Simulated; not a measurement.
# Worked calculation: p-channel MOS with a buried SiGe layer: buried and surface channels

Computed by a small program: `OMP_NUM_THREADS=1 python calculate.py 2042033 2042034 out.jsonl`, one thread of a shared Intel Xeon 2.30GHz, about 0.03 s for the whole run. Printed values are rounded.

Gate, insulator, undoped silicon cap (tc), undoped SiGe layer (tw), n-type body with full ionisation. One permittivity for all semiconductor layers. u is the upward band bending at the top of the SiGe layer, where the buried holes p2 sit as a sheet; the surface holes p1 sit at the insulator. Each sheet is one two-dimensional band: p = D Vt ln(1 + exp(eta)), D = m m0 q/(pi hbar^2). E0 = Eg - Vt ln(Nc/Nd) is the height of the Fermi level above the valence edge in the neutral body. Cox = eps0 eox/tox.

Parameters, values chosen for the exercise; band and dielectric values close to those of silicon:

| symbol | value | unit | meaning |
|---|---|---|---|
| T | 300 | K | temperature |
| Eg | 1.13 | eV | band gap |
| eps_r | 11.7 |  | relative permittivity |
| Nc | 2.83e19 | cm^-3 | conduction-band density of states at T |
| eox | 7.44 |  | relative permittivity of the gate insulator (close to silicon nitride) |
| tox | 2.1 | nm | insulator thickness |
| Nd | 1.6e17 | cm^-3 | donor density of the body below the channel |
| Vfb | 0.04 | V | flat-band voltage |
| x | 0.55 |  | germanium fraction of the buried layer |
| kv | 0.81 | eV | valence-band offset per unit of x |
| tc | 4.5 | nm | silicon cap thickness |
| tw | 10 | nm | thickness of the SiGe layer |
| m1 | 0.55 | m0 | density-of-states mass of holes at the surface |
| m2 | 0.3 | m0 | density-of-states mass of holes in the SiGe |
| u1 | 56 | cm^2/(V s) | hole mobility at the surface |
| u2 | 130 | cm^2/(V s) | hole mobility in the SiGe |
| Eq | 0.02 | eV | quantisation energy, taken equal in both channels |
| Vg | -1.07 | V | gate voltage |

Constants: q = 1.602176634e-19 C, kB = 1.380649e-23 J/K, hbar = 1.054571817e-34 J s, m0 = 9.1093837015e-31 kg, Vt = kB T/q, eps0 = 8.8541878128e-14 F/cm where lengths are in cm. Results are converted to the units shown.

Range of the model: Fixed quantisation energies and sheet charges are rough: real levels rise with the field, and thin caps let the two channels merge.

## Starting value

u = 0.57 V.

u at the start = 0.57 V

## Iteration 1: new u

Depletion below the SiGe: u - Vt = q Nd W^2/(2 eps0 eps_r) + q Nd W tw/(eps0 eps_r); N_dep = Nd W; eta2 = (u + kv x - Eq - E0)/Vt; us = u + q (N_dep + p2) tc/(eps0 eps_r); eta1 = (us - Eq - E0)/Vt; Vg = Vfb - us - q (N_dep + p1 + p2)/Cox. Newton step u(new) = u - (Vg(u) - Vg)/s, s = dVg/du by central differences over 1e-6 V.

W = 57.06683 nm
N_dep = 9.130693e11 cm^-2
p2 = 2.201790e12 cm^-2
us = 0.7867837 V
p1 = 8.310471e8 cm^-2
Vg(u) = -0.9059175 V
s = -8.583389
u after iteration 1 = 0.5891163 V

## Iteration 2: new u

As before.

W = 58.20897 nm
N_dep = 9.313435e11 cm^-2
p2 = 3.600524e12 cm^-2
us = 0.9045190 V
p1 = 7.846034e10 cm^-2
Vg(u) = -1.099991 V
s = -12.32510
u after iteration 2 = 0.5866829 V

## Course of the iteration

Stop when the step is below 1e-10 V, or after 40 iterations.

Course of the iteration:
```
iteration	u before the step (V)	step (V)
1	0.57	0.0191
2	0.5891163	-2.43e-3
3	0.5866829	-9.44e-5
4	0.5865885	-1.09e-7
5	0.5865884	-1.44e-13
```

Converged in 5 iterations.

## Hole sheets and mean mobility

converged u = 0.5865884 V

Depletion below the SiGe: u - Vt = q Nd W^2/(2 eps0 eps_r) + q Nd W tw/(eps0 eps_r); N_dep = Nd W; eta2 = (u + kv x - Eq - E0)/Vt; us = u + q (N_dep + p2) tc/(eps0 eps_r); eta1 = (us - Eq - E0)/Vt; Vg = Vfb - us - q (N_dep + p1 + p2)/Cox. Share p2/(p1 + p2); mean mobility (u1 p1 + u2 p2)/(p1 + p2); field in the cap q (N_dep + p2)/(eps0 eps_r).

p2 = 3.391446e12 cm^-2
p1 = 4.039473e10 cm^-2
share in the SiGe = 98.82294 %
mean mobility = 129.1290 cm^2/(V s)
field in the cap = 0.6681882 MV/cm
drop across the cap = 0.3006847 V

The drop across the cap is 0.675 of the offset kv x = 0.446 eV, so the surface is the shallower well for holes.
